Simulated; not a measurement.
From one set of inputs to another, one input at a time: gas equilibrium in the Si-H-Cl system over solid silicon: deposition, etching and selectivity. Computed by a small Python program. Command: `OMP_NUM_THREADS=1 python calculate.py 3009791 3009792 out.jsonl sicl ladder`. One thread of a shared host (Intel(R) Xeon(R) Processor @ 2.30GHz), about 0.3 s of CPU time with the checks.

Ideal gas over pure silicon; species H2, HCl, SiCl4, SiHCl3, SiH2Cl2, SiCl2; Cl2 and SiH4 are negligible. Pressures in bar.

The inputs printed are set A. Inputs not listed in the table keep their values of set A, so the rows need not describe a real material.

Inputs (values chosen for the exercise, modelled on the Si-H-Cl system):

| quantity | value | unit |
|---|---|---|
| temperature T | 1310 | K |
| pressure p | 1 | bar |
| source per H2 in the feed y_s | 0.0037 | - |
| HCl per H2 in the feed y_h | 0.016 | - |
| start: log10 p(HCl)/bar | -3 | - |
| largest number of steps | 60 | - |

Silicon source: SiCl4.

dH of formation from Si, H2, Cl2 (kJ/mol): HCl -94.4, SiCl4 -659.4, SiHCl3 -499.3, SiH2Cl2 -325.4, SiCl2 -170

dS of formation (J/(mol K)): HCl 6.07, SiCl4 -128, SiHCl3 -106, SiH2Cl2 -91, SiCl2 36.2

Constants: R = 8.314462618 J/(mol K).

Method:
- Per H2: Cl = 4 y_s + y_h, H = 2 + y_h, Si = y_s. Cl/H is conserved; Si/Cl is not.
- K_i = exp[-(dH_i - T dS_i)/(R T)]. Eliminating Cl2 with HCl, a species SiH_a Cl_c has p = K_i K_HCl^(-c) p(HCl)^c p(H2)^((a - c)/2) =: Q_i p(HCl)^c p(H2)^((a - c)/2).
- Two unknowns: for a trial p(HCl), p(H2) follows from the sum of pressures = p; the residual is r = log10[(sum c p)/(2 p(H2) + sum a p)] - log10(Cl/H), the sums running over all species with c chlorine and a hydrogen atoms, HCl included.
- Newton steps in log10 p(HCl) with a backward difference of 1e-6; where no p(H2) fits (a dash) the trial is lowered by 0.5 and later steps stay below it, by halving; the larger root for p(H2) is taken; stop at |r| < 1e-10.
- (Si/Cl) in equilibrium = sum of silicon species/(sum c p). Yield = 1 - (Si/Cl)eq/(Si/Cl)feed: positive for deposition, negative for etching. The feed is at the boundary when y_s/(Cl per H2) equals the equilibrium ratio.

Each row keeps all changes above it:

| input moved | from | to | Si/Cl in equilibrium | share of chlorine as HCl | equilibrium yield |
|---|---|---|---|---|---|
| set A | - | - | 0.11924 | 0.69400 | 0.00741 |
| HCl per H2 in the feed y_h | 0.016 | 0 | 0.06673 | 0.84263 | 0.73308 |
| pressure p (bar) | 1 | 0.1 | 0.04367 | 0.90959 | 0.82533 |
| temperature T (K) | 1310 | 1510 | 0.04932 | 0.90118 | 0.80273 |
| source per H2 in the feed y_s | 0.0037 | 0.02 | 0.15768 | 0.68130 | 0.36929 |

Si/Cl in equilibrium goes from 0.119 to 0.158, a factor 1.32 in all. The largest single move comes from source per H2 in the feed y_s (a factor 3.20), and HCl per H2 in the feed y_h works against it (a factor 0.560). Share of chlorine as HCl goes from 0.694 to 0.681, a factor 0.9817 in all. The largest single move comes from source per H2 in the feed y_s (a factor 0.756), and HCl per H2 in the feed y_h works against it (a factor 1.21). Equilibrium yield goes from 0.00741 to 0.369, a factor 49.8 in all. The largest single move comes from HCl per H2 in the feed y_h (a factor 98.9), and source per H2 in the feed y_s works against it (a factor 0.460). The single moves hold for this order of the switches; the total does not depend on the order.

Extremes, crossings and ranges named in words are read from the listed rows.
